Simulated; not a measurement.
Leakage currents through a thin dielectric. From Poole-Frenkel current density back to trap depth phi_t. Computed by a small Python program. Command: `OMP_NUM_THREADS=1 python calculate.py 3013003 3013004 out.jsonl leak inv`. One thread of a shared host (Intel(R) Xeon(R) Processor @ 2.30GHz), about 0.03 s of CPU time with the checks.

Electrons leave an electrode with Fermi energy E_F above its band bottom; barriers are counted from the Fermi level, and both electrodes are alike.

Inputs (values chosen for the exercise, modelled on TiO2): barrier height phi_B = 0.64 eV; tunnelling mass m = 0.54 m_0; static permittivity k = 49.3; optical permittivity k_o = 5.87; Poole-Frenkel prefactor sigma_0 = 0.00039 S/cm; thickness t = 1.7 nm; voltage V = 0.42 V; temperature T = 473 K.

Stack: single layer.

Constants: e = 1.602176634e-19 C; eps_0 = 8.8541878128e-12 F/m; k_B = 8.617333262e-05 eV/K; m_0 = 9.1093837015e-31 kg; k_B = 1.380649e-23 J/K; h = 6.62607015e-34 J s.

Method. Field F = V/t; equivalent oxide thickness 3.9 t/k. Schottky emission J = A T^2 exp(-(phi_B - sqrt(e^3 F/(4 pi k_o eps_0)))/k_B T), A = 4 pi e m k_B^2/h^3 with the tunnelling mass; Poole-Frenkel J = sigma_0 F exp(-(phi_t - sqrt(e^3 F/(pi k_o eps_0)))/k_B T); both use the field F of the dielectric.

Problem. A run gave the result below. Find the trap depth phi_t, known to lie between 0.5 and 0.79 eV.

Poole-Frenkel current density = 218.7424 A/cm^2

Solution.

Each step takes the trial c = (a f_b - b f_a)/(f_b - f_a), f being the result less the target and a, b, c the logarithms of the listed values; c replaces end b, the old b replaces a if the sign of f changed, and otherwise f_a is halved.

Scan of the range:
```
trap depth phi_t (eV)  Poole-Frenkel current density (A/cm^2)
0.500                                             7.98938e+02
0.540                                             2.99444e+02
0.582                                             1.06859e+02
0.628                                             3.45687e+01
0.678                                             1.01376e+01
0.732                                             2.69508e+00
0.790                                             6.49509e-01
```

False position (Illinois rule, in the logarithm of the input) inside the bracket:
```
step     end a     end b     trial  Poole-Frenkel current density (A/cm^2)
1     0.540000  0.582000  0.557218                                 196.274
2     0.540000  0.557218  0.550997                                 228.634
3     0.557218  0.550997  0.552891                                 218.253
4     0.550997  0.552891  0.552802                                 218.732
5     0.550997  0.552802  0.552798                                 218.752
6     0.552802  0.552798  0.552800                                 218.742
```

Poole-Frenkel current density falls at every point of a 13-point scan of the range (every second point is shown), so one value fits; it is bracketed by 0.540 and 0.582. Answer: trap depth phi_t = 0.5528 eV.
